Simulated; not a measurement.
Gas equilibrium in the Si-H-Cl system over solid silicon: deposition, etching and selectivity: one step, computed by a small program.

Ideal gas over pure silicon; species H2, HCl, SiCl4, SiHCl3, SiH2Cl2, SiCl2; Cl2 and SiH4 are negligible. Pressures in bar.

Problem. Equilibrium constants. K_i = exp[-(dH_i - T dS_i)/(R T)]. Eliminating Cl2 with HCl, a species SiH_a Cl_c has p = K_i K_HCl^(-c) p(HCl)^c p(H2)^((a - c)/2) =: Q_i p(HCl)^c p(H2)^((a - c)/2).

Inputs (values chosen for the exercise, modelled on the Si-H-Cl system): temperature T = 1460 K.

Silicon source: SiHCl3.

dH of formation from Si, H2, Cl2 (kJ/mol): HCl -94.51, SiCl4 -663.2, SiHCl3 -497.4, SiH2Cl2 -324.3, SiCl2 -170.6

dS of formation (J/(mol K)): HCl 5.85, SiCl4 -125, SiHCl3 -104, SiH2Cl2 -91.5, SiCl2 35.4

Constants: R = 8.314462618 J/(mol K).

Give: log10 K_i; log10 Q_i.

Solution.

log10 K_i: HCl 3.69, SiCl4 17.20, SiHCl3 12.36, SiH2Cl2 6.82, SiCl2 7.95

log10 Q_i: SiCl4 2.451, SiHCl3 1.303, SiH2Cl2 -0.551, SiCl2 0.579

Run time: the run behind this took 0.13 s of wall time on one thread of Intel Xeon at 2.3 GHz. The host was shared with other jobs.
